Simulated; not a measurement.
# From one set of inputs to another, one input at a time

Model: strain-driven roughening and islands of a mismatched epitaxial film. Computed by a small Python program. Command: `OMP_NUM_THREADS=1 python calculate.py 3008949 3008950 out.jsonl island ladder`. One thread of a shared host (Intel(R) Xeon(R) Processor @ 2.30GHz), about 0.01 s of CPU time with the checks.

Film and substrate share isotropic elastic constants; the film is coherent and biaxially strained.

The inputs printed are set A. Set A is modelled on InAs on GaAs; the values taken over come from a set modelled on In(0.5)Ga(0.5)As on GaAs. Inputs not listed in the table keep their values of set A, so the rows need not describe a real material.

Inputs (values chosen for the exercise, modelled on InAs on GaAs):

| quantity | value | unit |
|---|---|---|
| misfit \|f\| | 0.0704 | - |
| shear modulus G | 28.7 | GPa |
| Poisson ratio nu | 0.32 | - |
| surface energy gamma | 0.68 | J/m^2 |
| contact angle of the shallow shape theta_1 | 11.6 | degrees |
| contact angle of the steep shape theta_2 | 27.9 | degrees |
| facet energy of shape 1 over gamma | 0.9985 | - |
| facet energy of shape 2 over gamma | 1.034 | - |
| wetting energy gamma_s - gamma | 0.42 | J/m^2 |
| decay length of wetting delta | 0.26 | nm |
| island volume V | 100000 | nm^3 |

Constants: e = 1.602176634e-19 C.

Method:
- M = 2 G (1 + nu)/(1 - nu); stress = M f; energy density w = M f^2.
- The surface energy depends on thickness as gamma + (gamma_s - gamma) exp(-h/delta). Its curvature adds W2 = (gamma_s - gamma) exp(-h/delta)/delta^2 to the restoring terms; the flat film is stable while W2 > (1 + nu)^2 w^2/gamma, which gives h_c = delta ln[(gamma_s - gamma) gamma/(delta^2 (1 + nu)^2 w^2)], or 0 if negative.
- Shallow faceted island (Tersoff form): E = 4 Gam V^(2/3) tan^(1/3)(theta) - 6 c V tan(theta), Gam = gamma [x/sin(theta) - 1/tan(theta)], x the facet energy over gamma, c = stress^2 (1 - nu)/(2 pi G).
- The barrier is the maximum of E, at V_c = [4 Gam/(9 c)]^3 / tan^2(theta) (1 GPa nm = 1 J/m^2).
- The two energies cross at V_x^(1/3) = 4 [Gam_2 t2^(1/3) - Gam_1 t1^(1/3)]/(6 c (t2 - t1)), t = tan(theta); mu = dE/dV.

Each row keeps all changes above it:

| input moved | from | to | wetting-layer thickness h_c (nm) | barrier, shape 1 (eV) | crossing volume V_x (nm^3) |
|---|---|---|---|---|---|
| set A | - | - | 0.5391 | 0.03899 | 1.864 |
| facet energy of shape 2 over gamma | 1.034 | 1.031 | 0.5391 | 0.03899 | 1.726 |
| Poisson ratio nu | 0.32 | 0.29 | 0.5854 | 0.04660 | 2.255 |
| contact angle of the steep shape theta_2 (degrees) | 27.9 | 32.6 | 0.5854 | 0.04660 | 1.771 |
| contact angle of the shallow shape theta_1 (degrees) | 11.6 | 12.4 | 0.5854 | 0.05481 | 1.826 |
| misfit \|f\| | 0.0704 | 0.0366 | 1.2657 | 0.75034 | 92.495 |
| shear modulus G (GPa) | 28.7 | 38.7 | 1.1103 | 0.41267 | 37.725 |
| wetting energy gamma_s - gamma (J/m^2) | 0.42 | 0.17 | 0.8751 | 0.41267 | 37.725 |

Which inputs carry the difference?

Wetting-layer thickness h_c goes from 0.539 to 0.875, a factor 1.62 in all. The largest single move comes from misfit |f| (a factor 2.16), and wetting energy gamma_s - gamma works against it (a factor 0.788). barrier, shape 1 goes from 0.0390 to 0.413, a factor 10.6 in all. The largest single move comes from misfit |f| (a factor 13.7), and shear modulus G works against it (a factor 0.550). Crossing volume V_x goes from 1.86 to 37.7, a factor 20.2 in all. The largest single move comes from misfit |f| (a factor 50.6), and shear modulus G works against it (a factor 0.408). The single moves hold for this order of the switches; the total does not depend on the order.

Caution (rows set A, facet energy of shape 2 over gamma, Poisson ratio nu, contact angle of the steep shape theta_2, contact angle of the shallow shape theta_1): a critical volume below 1 nm^3 holds fewer than a hundred atoms, so a continuum barrier there has no physical meaning. Caution (rows set A, facet energy of shape 2 over gamma, Poisson ratio nu, contact angle of the steep shape theta_2, contact angle of the shallow shape theta_1): a crossing volume under 5 nm^3 is too small for these continuum energies. Caution (all rows): the shallow-slope form overstates the relaxation of facets steeper than about 25 degrees. Caution (rows misfit |f|, shear modulus G, wetting energy gamma_s - gamma): a critical island of a few cubic nanometres holds a few hundred atoms at most, and edge energies, left out here, matter.

Extremes, crossings and ranges named in words are read from the listed rows.
